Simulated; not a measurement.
Worked calculation: six-band k.p model of the valence band of a wurtzite crystal. Values are carried at full precision from step to step, so a last printed digit may differ when a step is redone from the rounded ones.

At k = 0: E1 = D1c + D2c + Te + Le (pure HH); E2, E3 = Le + u +/- sqrt(u^2 + 2 D3c^2), u = (D1c - D2c + Te)/2, D1c = Dcr, D2c = D3c = Dso/3. The weight of LH in state 2 is fL = (E2 - Le)^2/((E2 - Le)^2 + 2 D3c^2). Relative strengths of transitions to the conduction band: for E perpendicular to c (TE) 1/2, fL/2, (1 - fL)/2; for E along c (TM) 0, 1 - fL, fL, with one momentum element for both directions.

Constants: hc = 1239.841984 eV nm; hbar^2/2m0 = 3.80998211 eV angstrom^2.

Inputs chosen for the exercise (near those of GaN; not measured data):

| symbol | value | unit | meaning |
|---|---|---|---|
| Dcr | 0.0168 | eV | crystal-field splitting |
| Dso | 0.0164 | eV | spin-orbit splitting |
| e_par | 0.0189 |  | exx = eyy of a c-plane layer |
| D1 | -3.74 | eV |  |
| D2 | 4.39 | eV |  |
| D3 | 8.21 | eV |  |
| D4 | -4.04 | eV |  |
| C13 | 110 | GPa |  |
| C33 | 393 | GPa |  |
| Eg | 3.544 | eV | direct gap at Gamma from the top of the unstrained valence band |
| a1 | -4.89 | eV | gap potential along c |
| a2 | -11.65 | eV | gap potential in the plane |
| A1 | -6.93 |  |  |
| A2 | -0.44 |  |  |
| A3 | 6.44 |  |  |
| A4 | -3.32 |  |  |
| A5 | -3.24 |  |  |
| A6 | -4.54 |  |  |
| kt | 0.039 | 1/angstrom | in-plane wave vector |
| kz | 0.037 | 1/angstrom | wave vector along c |
| kmax | 0.1 | 1/angstrom | end of the path |

## Edges without strain

Set Le = Te = 0.

E1, E2, E3 without strain (eV): 0.0223  0.0153  -0.0039

fL = 0.7956

edges from the top (eV): 0.0000  -0.0070  -0.0262

The top is state 1 (HH), TE light alone.

## Strain terms

Strain of a c-plane layer: exx = eyy = e_par, ezz = -2 (C13/C33) e_par; Le = D1 ezz + D2 (exx + eyy), Te = D3 ezz + D4 (exx + eyy).

Form ezz, Le and Te.

ezz = -0.010580
Le (strain shift of all three valence states) = 0.20551 eV
Te (further shift of HH and LH) = -0.23958 eV

## Edges and polarisation under strain

Use Le and Te.

E1, E2, E3 under strain (eV): -0.0118  0.2058  -0.0230

fL = 0.0011

Relative strengths:

| state | TE | TM |
|---|---|---|
| 1 | 0.500 | 0.000 |
| 2 | 0.001 | 0.999 |
| 3 | 0.499 | 0.001 |

The top is state 2, 100 % CH, which favours TM light; the next state lies 217.6 meV lower.

## Transition energies

Conduction edge: Ec = (top of the unstrained valence band) + Eg + (a1 + D1) ezz + (a2 + D2)(exx + eyy).

Ec minus each strained valence edge (state 1 is HH, states 2 and 3 are mixtures of LH and CH); wavelength hc/E of the lowest.

Ec = 3.3831 eV

transitions to states 1, 2, 3 (eV): 3.3949  3.1774  3.4061

wavelength = 390.2 nm

Strain moves the lowest transition by -367 meV.

## The block at one k

Block form of the six-band Hamiltonian (electron energies, z along c, kt the in-plane wave vector, c0 = hbar^2/2m0): H = [[F, K, -iW], [K, G, D - iW], [iW, D + iW, L]] in the basis HH, LH, CH; the other block is its conjugate and has the same levels. F = D1c + D2c + L + T, G = D1c - D2c + L + T, D = sqrt(2) D3c, with D1c = Dcr, D2c = D3c = Dso/3; L = c0 (A1 kz^2 + A2 kt^2) + Le, T = c0 (A3 kz^2 + A4 kt^2) + Te, K = c0 A5 kt^2, W = c0 A6 kt kz. The zero of energy is the CH state without spin-orbit coupling and strain; the term linear in k is left out.

Fill in the matrix.

H(k) (eV), lower triangle (Hermitian):
```
          HH              LH      CH
HH   -0.0361
LH   -0.0188         -0.0471
CH  -0.0250i  0.0077-0.0250i  0.1668
```

## Levels and weights

H is one of the two 3 x 3 blocks into which the six-band matrix falls, in the basis HH, LH, CH of the unmixed zone-centre states. Diagonalise it.

levels from the top (eV): 0.1724  -0.0223  -0.0666

weights:
```
      top  second  third
HH  0.012   0.623  0.365
LH  0.012   0.376  0.612
CH  0.976   0.001  0.023
```

## Bands in the plane and along c

Six points from 0 to kmax each way.

Levels (eV):

| \|k\| (1/angstrom) | top, in plane | second | third | top, along c | second, along c | third, along c |
|---|---|---|---|---|---|---|
| 0.000 | 0.2058 | -0.0118 | -0.0230 | 0.2058 | -0.0118 | -0.0230 |
| 0.020 | 0.2051 | -0.0157 | -0.0306 | 0.1952 | -0.0125 | -0.0237 |
| 0.040 | 0.2031 | -0.0198 | -0.0608 | 0.1636 | -0.0148 | -0.0260 |
| 0.060 | 0.1997 | -0.0242 | -0.1137 | 0.1109 | -0.0185 | -0.0299 |
| 0.080 | 0.1950 | -0.0299 | -0.1882 | 0.0374 | -0.0237 | -0.0355 |
| 0.100 | 0.1889 | -0.0371 | -0.2841 | -0.0305 | -0.0384 | -0.0615 |

Along c the HH state has the mass -1/(A1 + A3) = 2.04 and the CH state -1/A1 = 0.144; in the plane, far from the edge, the masses tend to -1/(A2 + A4 - A5) = 1.92, -1/(A2 + A4 + A5) = 0.143 and -1/A2 = 2.27.

## Checks

- Closed-form edges against the diagonalisation at k = 0: they agree to 1e-10 or better.

A small program; command `OMP_NUM_THREADS=1 python calculate.py 1051346 1051347 out.jsonl`; about 0.01 s on one thread of a shared Intel(R) Xeon(R) Processor @ 2.30GHz.
